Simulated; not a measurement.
Inside a calculation. Model: p-channel MOS with a buried SiGe layer: buried and surface channels.

Numbers from a small program (`OMP_NUM_THREADS=1 python calculate.py 2042059 2042060 out.jsonl`; about 0.02 s on one thread of a shared Intel Xeon 2.30GHz). Printed values are rounded.

Gate, insulator, undoped silicon cap (tc), undoped SiGe layer (tw), n-type body with full ionisation. One permittivity for all semiconductor layers. u is the upward band bending at the top of the SiGe layer, where the buried holes p2 sit as a sheet; the surface holes p1 sit at the insulator. Each sheet is one two-dimensional band: p = D Vt ln(1 + exp(eta)), D = m m0 q/(pi hbar^2). E0 = Eg - Vt ln(Nc/Nd) is the height of the Fermi level above the valence edge in the neutral body. Cox = eps0 eox/tox.

Values chosen for this exercise; band and dielectric values close to those of silicon: temperature T = 350 K; band gap Eg = 1.1 eV; relative permittivity eps_r = 11.9; conduction-band density of states at T Nc = 3.58e19 cm^-3; relative permittivity of the gate insulator (close to zirconium oxide) eox = 24.5; insulator thickness tox = 7.8 nm; donor density of the body below the channel Nd = 5.1e16 cm^-3; flat-band voltage Vfb = 0.29 V; germanium fraction of the buried layer x = 0.16; valence-band offset per unit of x kv = 0.74 eV; silicon cap thickness tc = 3.9 nm; thickness of the SiGe layer tw = 10.6 nm; density-of-states mass of holes at the surface m1 = 0.5 m0; density-of-states mass of holes in the SiGe m2 = 0.22 m0; hole mobility at the surface u1 = 56 cm^2/(V s); hole mobility in the SiGe u2 = 360 cm^2/(V s); quantisation energy, taken equal in both channels Eq = 0.06 eV; gate voltage Vg = -0.82 V.

Constants: q = 1.602176634e-19 C, kB = 1.380649e-23 J/K, hbar = 1.054571817e-34 J s, m0 = 9.1093837015e-31 kg, Vt = kB T/q, eps0 = 8.8541878128e-14 F/cm where lengths are in cm. Results are converted to the units shown.

Range of the model: Fixed quantisation energies and sheet charges are rough: real levels rise with the field, and thin caps let the two channels merge.

## Starting value

u = 0.8 V.

u at the start = 0.8 V

## Iteration 1: new u

Depletion below the SiGe: u - Vt = q Nd W^2/(2 eps0 eps_r) + q Nd W tw/(eps0 eps_r); N_dep = Nd W; eta2 = (u + kv x - Eq - E0)/Vt; us = u + q (N_dep + p2) tc/(eps0 eps_r); eta1 = (us - Eq - E0)/Vt; Vg = Vfb - us - q (N_dep + p1 + p2)/Cox. Newton step u(new) = u - (Vg(u) - Vg)/s, s = dVg/du by central differences over 1e-6 V.

W = 130.7019 nm
N_dep = 6.665798e11 cm^-2
p2 = 5.806372e11 cm^-2
us = 0.8739642 V
p1 = 3.277476e11 cm^-2
Vg(u) = -0.6746963 V
s = -4.340221
u after iteration 1 = 0.8334784 V

## Iteration 2: new u

As before.

W = 133.7247 nm
N_dep = 6.819961e11 cm^-2
p2 = 1.482379e12 cm^-2
us = 0.9618331 V
p1 = 4.314753e12 cm^-2
Vg(u) = -1.045089 V
s = -25.10140
u after iteration 2 = 0.8245112 V

## Iteration 3: new u

As before.

W = 132.9213 nm
N_dep = 6.778987e11 cm^-2
p2 = 1.170149e12 cm^-2
us = 0.9341067 V
p1 = 2.084766e12 cm^-2
Vg(u) = -0.8706720 V
s = -14.59880
u after iteration 3 = 0.8210403 V

## Course of the iteration

Stop when the step is below 1e-10 V, or after 40 iterations.

Course of the iteration:
```
iteration  u before the step (V)   step (V)
1                            0.8     0.0335
2                      0.8334784   -8.97e-3
3                      0.8245112   -3.47e-3
4                      0.8210403   -4.24e-4
5                      0.8206159   -5.46e-6
6                      0.8206105  -8.85e-10
7                      0.8206105          0
```

Converged in 7 iterations.

## Hole sheets and mean mobility

converged u = 0.8206105 V

Depletion below the SiGe: u - Vt = q Nd W^2/(2 eps0 eps_r) + q Nd W tw/(eps0 eps_r); N_dep = Nd W; eta2 = (u + kv x - Eq - E0)/Vt; us = u + q (N_dep + p2) tc/(eps0 eps_r); eta1 = (us - Eq - E0)/Vt; Vg = Vfb - us - q (N_dep + p1 + p2)/Cox. Share p2/(p1 + p2); mean mobility (u1 p1 + u2 p2)/(p1 + p2); field in the cap q (N_dep + p2)/(eps0 eps_r).

p2 = 1.051858e12 cm^-2
p1 = 1.516583e12 cm^-2
share in the SiGe = 40.95318 %
mean mobility = 180.4977 cm^2/(V s)
field in the cap = 0.2627546 MV/cm
drop across the cap = 0.1024743 V

The drop across the cap is 0.865 of the offset kv x = 0.118 eV, so the surface is the shallower well for holes.
